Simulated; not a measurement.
From remote-charge mobility back to sheet density n_s: low-temperature mobility of a two-dimensional electron gas with static screening. Computed by a small Python program. Command: `OMP_NUM_THREADS=1 python calculate.py 3002636 3002637 out.jsonl twodeg inv`. One thread of a shared host (Intel(R) Xeon(R) Processor @ 2.30GHz), about 0.01 s of CPU time with the checks.

One subband is filled, the gas is degenerate and scatters at the Fermi circle; one permittivity serves on both sides of the interface. All formulas are in SI units, masses times m_0. Piezoelectric and polar phonons are left out, and n_s is taken as set by a gate, independent of N_i.

Inputs (values chosen for the exercise, modelled on a ZnO heterojunction): in-plane mass m = 0.31 m_0; mass across the layer m_z = 0.311 m_0; permittivity eps = 8.23; valley degeneracy g_v = 1; depletion charge N_d = 4.2e+10 1/cm^2; roughness height Delta = 0.25 nm; correlation length Lambda = 2 nm; remote charge density N_i = 2e+11 1/cm^2; distance d of the charges from the interface = 2 nm.

Wave function: ideal sheet. Roughness spectrum: Gaussian.

Constants: m_0 = 9.1093837015e-31 kg; e = 1.602176634e-19 C; eps_0 = 8.8541878128e-12 F/m; hbar = 1.054571817e-34 J s.

Method:
- k_F = sqrt(2 pi n_s/g_v); E_F = hbar^2 k_F^2/(2 m); q_TF = g_v m e^2/(2 pi eps eps_0 hbar^2); Fang-Howard parameter b = [12 m_z e^2 (N_d + 11 n_s/32)/(eps eps_0 hbar^2)]^(1/3), mean depth 3/b; effective field F = e (N_d + n_s/2)/(eps eps_0).
- Form factors of a sheet of zero thickness: G(q) = 1, P(q) = exp(-q d). Dielectric function eps(q) = 1 + q_TF G(q)/q, with q = 2 k_F sin(theta/2).
- Remote charges: <|U|^2> = N_i [e^2 P(q)/(2 eps eps_0 q)]^2.
- 1/tau_t = (m/(pi hbar^3)) int_0^pi (1 - cos theta) <|U|^2>/eps(q)^2 dtheta; the quantum rate 1/tau_q drops the factor (1 - cos theta); 200 Gauss-Legendre points in s with theta = pi s^2, s from 0 to 1; mu = e tau_t/m.

Question. A run gave the result below. Find the sheet density n_s, known to lie between 5.1e+12 and 1.6e+13 1/cm^2.

remote-charge mobility = 114663.2 cm^2/(V s)

Answer.

Each step takes the trial c = (a f_b - b f_a)/(f_b - f_a), f being the result less the target and a, b, c the logarithms of the listed values; c replaces end b, the old b replaces a if the sign of f changed, and otherwise f_a is halved.

Scan of the range:
```
sheet density n_s (1/cm^2)  remote-charge mobility (cm^2/(V s))
5.10e+12                                                  48831
6.17e+12                                                  65639
7.47e+12                                                  88885
9.03e+12                                                 120519
1.09e+13                                                 163266
1.32e+13                                                 222231
1.60e+13                                                 302358
```

False position (Illinois rule, in the logarithm of the input) inside the bracket:
```
step        end a        end b        trial  remote-charge mobility (cm^2/(V s))
1     7.47000e+12  9.03000e+12  8.71850e+12                               113895
2     9.03000e+12  8.71850e+12  8.75408e+12                               114644
3     9.03000e+12  8.75408e+12  8.75587e+12                               114682
4     8.75408e+12  8.75587e+12  8.75500e+12                               114663
5     8.75587e+12  8.75500e+12  8.75500e+12                               114663
```

Remote-charge mobility rises at every point of a 13-point scan of the range (every second point is shown), so one value fits; it is bracketed by 7.47e12 and 9.03e12. Answer: sheet density n_s = 8.755e12 1/cm^2.
